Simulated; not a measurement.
# Changing the donor density N

Model: Schottky barrier with interface states (Cowley-Sze model), image lowering and contact resistance. Computed by a small Python program. Command: `OMP_NUM_THREADS=1 python calculate.py 3028529 3028530 out.jsonl pinning sweep`. One thread of a shared host (Intel(R) Xeon(R) Processor @ 2.30GHz), about 0.02 s of CPU time with the checks.

An n-type semiconductor under a metal. The barrier lies between the Schottky-Mott limit phi_M - chi and the Bardeen limit E_g - E_n, E_n being the neutrality level of the interface states; the space-charge term of the full Cowley-Sze expression is left out.

Inputs (values chosen for the exercise, with gap, mass and screening modelled on ZnO):
```
quantity                                       value         unit
gap E_g                                         3.41           eV
electron affinity chi                           4.22           eV
metal work function phi_M                       4.63           eV
neutrality level E_n above the valence band     2.53           eV
interface-state density D                    1.1e+14  cm^-2 eV^-1
dipole layer thickness delta                    0.48           nm
dipole layer constant eps_i                        4            -
dielectric constant eps_s                       8.54            -
electron mass m_e                              0.279          m_0
valleys M_c                                        1            -
temperature T                                    300            K
reverse bias V_r                                0.87            V
```

Pinning factor from: interface states.

Constants: e = 1.602176634e-19 C; eps_0 = 8.8541878128e-12 F/m; k_B = 8.617333262e-05 eV/K; m_0 = 9.1093837015e-31 kg; k_B = 1.380649e-23 J/K; h = 6.62607015e-34 J s; hbar = 1.054571817e-34 J s.

Method:
- S = 1/(1 + e^2 D delta/(eps_i eps_0)); for D per eV, e^2 D is the number e x D in SI units, with 1 cm^-2 = 1e4 m^-2.
- phi_B = S (phi_M - chi) + (1 - S)(E_g - E_n); the hole barrier is E_g - phi_B.
- N_c = 2 M_c (2 pi m_e k_B T/h^2)^(3/2); xi = E_c - E_F solves N = N_c F_1/2(-xi/k_B T) (bisection; full ionisation).
- F_1/2(eta) = (2/sqrt(pi)) int_0^infinity sqrt(x)/(1 + exp(x - eta)) dx, by the trapezoid rule in t = sqrt(x) with step 0.02 up to t = 12 (for eta < -12 by exp(eta) - exp(2 eta)/2^(3/2)).
- V_bi = phi_B - xi; W = sqrt(2 eps_s eps_0 (V_bi + V_r - k_B T/e)/(e N)); field at the metal E_m = e N W/(eps_s eps_0); image lowering sqrt(e E_m/(4 pi eps_s eps_0)).
- A* = 4 pi e m_e M_c k_B^2/h^3 (a simple valley count); J_s = A* T^2 exp(-phi/k_B T).
- J_0 uses phi_B; the reverse current uses phi_B less the image lowering, times 1 - exp(-V_r/k_B T).
- E_00 = (e hbar/2) sqrt(N/(m_e eps_s eps_0)), E_0 = E_00 coth(E_00/k_B T); scaling form of the contact resistivity rho_c = (k_B/(e A* T)) exp(phi_B/E_0), which is the thermionic result when E_00 << k_B T and keeps only the leading exponential of tunnelling when E_00 >> k_B T; image lowering is left out of it.

One run for each value; columns: (1) donor density N (cm^-3); (2) depletion width W (nm); (3) image lowering (eV); (4) contact resistivity rho_c (ohm cm^2); (5) E_00/k_B T; (6) thermionic reverse current (A/cm^2):
```
(1)              (2)      (3)         (4)         (5)         (6)
1.00e+15  1.1384e+03  0.02017  2.4277e+04  1.4713e-02  2.3184e-06
5.00e+15  5.1678e+02  0.03038  2.4077e+04  3.2899e-02  3.4421e-06
2.00e+16  2.6165e+02  0.04324  2.3343e+04  6.5799e-02  5.6594e-06
1.00e+17  1.1869e+02  0.06512  1.9816e+04  1.4713e-01  1.3192e-05
3.00e+18  2.2348e+01  0.15477  1.7573e+02  8.0587e-01  4.2304e-04
1.00e+19  1.2423e+01  0.21067  3.5404e-01  1.4713e+00  3.6776e-03
6.00e+19  5.2961e+00  0.33694  2.4165e-05  3.6039e+00  4.8611e-01
3.00e+20  2.6131e+00  0.52922  3.0072e-07  8.0587e+00  8.2585e+02
```

Give the missing row, donor density N (cm^-3) = 5.00e+17.

Computed row; columns: (1) donor density N (cm^-3); (2) depletion width W (nm); (3) image lowering (eV); (4) contact resistivity rho_c (ohm cm^2); (5) E_00/k_B T; (6) thermionic reverse current (A/cm^2):
```
(1)              (2)      (3)         (4)         (5)         (6)
5.00e+17  5.3830e+01  0.09806  9.0247e+03  3.2899e-01  4.7179e-05
```

Interpolating between the two neighbouring rows (the first column on a logarithmic scale, the others too where they are positive) misses most in contact resistivity rho_c (ohm cm^2), by 77 %. Over the rows, depletion width W (nm) falls from 1140 to 2.61 (exponent d ln y / d ln x -0.49 between the first rows and -0.44 between the last); image lowering (eV) rises from 0.0202 to 0.529 (exponent d ln y / d ln x 0.25 between the first rows and 0.28 between the last); contact resistivity rho_c (ohm cm^2) falls from 24300 to 3.01e-7 (exponent d ln y / d ln x -0.0051 between the first rows and -2.7 between the last). At the low end the exponent of depletion width W is -0.49, close to -0.50: W goes as N^(-1/2). The exponent of image lowering stays between 0.25 and 0.28, near 0.25: the lowering goes as the root of the field, N^(1/4). At the low end the exponent of contact resistivity rho_c is -0.01, close to 0: thermionic emission does not depend on doping.

Caution (rows 5.00e17, 3.00e18, 1.00e19, 6.00e19, 3.00e20): E_00 = (e hbar/2) sqrt(N/(m_e eps_s eps_0)) is above 0.3 k_B T, so tunnelling through the barrier adds to the thermionic currents, most of all under reverse bias. Caution (rows 3.00e18, 1.00e19, 6.00e19, 3.00e20): the semiconductor is degenerate: the k_B T/e term in W and the parabolic band are then rough. Caution (rows 3.00e18, 1.00e19, 6.00e19, 3.00e20): outside the thermionic regime the prefactor of rho_c is only an order-of-magnitude estimate. Caution (rows 6.00e19, 3.00e20): the field is near or above breakdown for such a gap, so avalanche or tunnelling current would take over. Caution (rows 6.00e19, 3.00e20): the image lowering is a large part of the barrier, so these depletion and emission formulas are rough. Caution (rows 6.00e19, 3.00e20): the field is near breakdown.

Extremes, crossings and ranges named in words are read from the listed rows.
